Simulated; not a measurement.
Comparisons within one model: inversion layer as a triangular well, valleys of the Si type. A value that a table varies takes the place of the one given here.

Six ellipsoidal valleys with their long axes along the cube axes, mass ml along the axis and mt across it. For a valley whose axis makes the angle theta with the surface normal, 1/m_z = cos^2(theta)/ml + sin^2(theta)/mt sets the confinement; in the plane the masses are m_1 = mt and m_2 = ml mt/m_z, and m_d = sqrt(m_1 m_2).

The field is taken as constant, e F = 4 pi (e^2/4 pi eps0)(Nd + eta Ns)/eps, with 1e12/cm^2 = 1e-4/angstrom^2, and the oxide as a hard wall at z = 0; c = hbar^2/2m0.

Level j of a valley lies at E_j = a_j (c (e F)^2/m_z)^(1/3) above the band edge at the surface, with the Airy zeros a_j = 2.338107, 4.087949, 5.520560, 6.786708, 7.944134, 9.022651, 10.040174, 11.008524, 11.936016, 12.828777, and has <z> = 2 E_j/(3 e F).

Subband i holds n_i = g m_d/(2 pi c) kB T ln(1 + exp((EF - E_i)/kB T)) (spin included), and EF is fixed by sum n_i = Ns over the levels listed or, where none are listed, over j = 0 to 9 of each group; 1e12/cm^2 = 1e-4/angstrom^2.

Constants: hbar^2/2m0 = 3.80998211 eV angstrom^2; e^2/(4 pi eps0) = 14.39964547 eV angstrom; kB = 8.617333262e-05 eV/K.

Parameters, chosen for this exercise (near those of Si; shifted at random, so the results belong to these values and not to a real crystal):
- ml = 0.93 m0 (longitudinal mass)
- mt = 0.188 m0 (transverse mass)
- eps = 11.8 (dielectric constant)
- Nd = 0.32 x 1e12/cm^2 (depletion charge)
- eta = 0.5 (share of Ns in the effective field)
- face = 111 (surface)
- T = 150 K (temperature)
- Nss = (0.8, 1.5, 2.5, 4, 6, 9, 13) x 1e12/cm^2 (sheet densities)
- Ns = 1.6 x 1e12/cm^2 (electron sheet density)
- Vox = 3.13 eV (barrier of an SiO2-like oxide)
- mox = 0.41 m0 (mass in the oxide)

## Raising the sheet density

Valleys (masses in m0):
```
valleys g  cos^2(theta)      m_z      m_1      m_2      m_d
6               0.33333  0.25611  0.18800  0.68267  0.35825
```

The field, the ladders and EF anew for each Ns.

Results:
```
Ns (1e12/cm^2)  F (MV/cm)  lowest E (eV)  next - lowest (meV)  EF - lowest (meV)  share of lowest (%)  <z> (angstrom)
0.8                 0.110         0.0614                 46.0              -34.5                 97.0            38.0
1.5                 0.164         0.0800                 59.9              -25.7                 98.9            32.8
2.5                 0.241         0.1033                 77.3              -18.5                 99.7            28.7
4.0                 0.356         0.1340                100.3              -11.5                 99.9            25.1
6.0                 0.509         0.1702                127.4               -5.0                100.0            22.3
9.0                 0.739         0.2182                163.3                2.0                100.0            19.7
13.0                1.046         0.2750                205.8                9.4                100.0            17.5
```

Levels scale as F^(2/3): the field grows by 9.47 and the lowest level by 4.48. The layer thins from 38.0 to 17.5 angstrom. EF passes the lowest edge between 6 and 9 e12/cm^2. The share of the lowest subband rises throughout: the spacing grows faster than the band fills.

## Surface orientation

The same densities on four faces. m_c is the conductivity mass averaged over directions in the plane: 1/m_c = sum n_i (1/m_1 + 1/m_2)/2 / Ns.

Results:
```
face   valleys of lowest  lowest E (eV)  EF (eV)  share of lowest (%)  <z> (angstrom)  m_c (m0)
(100)                  2         0.0537   0.0502                 72.3            25.0     0.207
(110)                  4         0.0772   0.0565                 80.6            31.2     0.287
(111)                  6         0.0825   0.0576                 99.1            32.2     0.295
(211)                  2         0.0710   0.0561                 53.1            30.7     0.280
```

The lowest level is deepest on (100), where a valley axis lies closest to the normal, and the lightest conductivity mass is on (100) (0.207 m0, against 0.295 m0 on (111)). EF, counted from the band edge at the surface, is lowest on (100) and spans 7 meV.

## Four estimates of the lowest level

WKB: E = (c/m_z)^(1/3) (3 pi e F/2 x 3/4)^(2/3), <z> = 2E/(3 e F). Fang-Howard: psi = z exp(-b z/2) up to a norm, E = c b^2/(4 m_z) + 3 e F/b at its minimum b^3 = 6 e F m_z/c, <z> = 3/b. Finite barrier: flat height Vox and mass mox for z < 0, finite differences with psi and psi'/m continuous, cells of 0.05 angstrom from -15 to 300 angstrom. The last column is measured against Airy.

Lowest level:
```
method                E (eV)  <z> (angstrom)  E - Airy (meV)
Airy, hard wall       0.0825           32.01             0.0
WKB, hard wall        0.0818           31.77            -0.6
Fang-Howard           0.0873           33.91             4.9
finite oxide barrier  0.0777           29.26            -4.7
```

b = 0.0885 1/angstrom
probability in the oxide = 0.0008

WKB is off by -0.8 % and the variational function by +5.9 %, above the exact value as it must be; both ratios are independent of field and mass. The finite barrier lowers the level by 4.7 meV and brings the charge 2.8 angstrom closer; in energy that is less than the Fang-Howard error (4.9 meV).

## What each parameter does

Field, ladders and EF anew. Each row changes one parameter from the base and keeps the others.

Results:
```
case                   lowest E (eV)  EF (eV)  share of lowest (%)  <z> (angstrom)
base                          0.0825   0.0576                 99.1           32.23
Ns = 3.2 x 1e12/cm^2          0.1181   0.1033                 99.9           26.77
Nd = 0.64 x 1e12/cm^2         0.0975   0.0727                 99.6           29.52
T = 110 K                     0.0825   0.0675                 99.8           32.05
ml = 1.023 m0                 0.0822   0.0568                 99.1           32.15
mt = 0.169 m0                 0.0852   0.0612                 99.2           33.26
eps = 10.6                    0.0886   0.0638                 99.4           31.04
```

The largest shifts from the base row, up to three for each result and ties (the steps differ in size, so this ranks the rows, not the parameters). lowest E (eV): Ns +0.0357, Nd +0.0150, eps +0.0061; unchanged at the printed digits by T. EF (eV): Ns +0.0456, Nd +0.0151, T +0.0099. share of lowest (%): Ns +0.8, T +0.7, Nd +0.5; unchanged at the printed digits by ml. <z> (angstrom): Ns -5.46, Nd -2.71, eps -1.20.

Computed by a small Python program: `OMP_NUM_THREADS=1 python calculate.py 1281592 1281593 out.jsonl` (the numbers bound the seed that draws the inputs); one thread of a shared host (Intel(R) Xeon(R) Processor @ 2.30GHz), about 0.03 s for the whole set of steps.
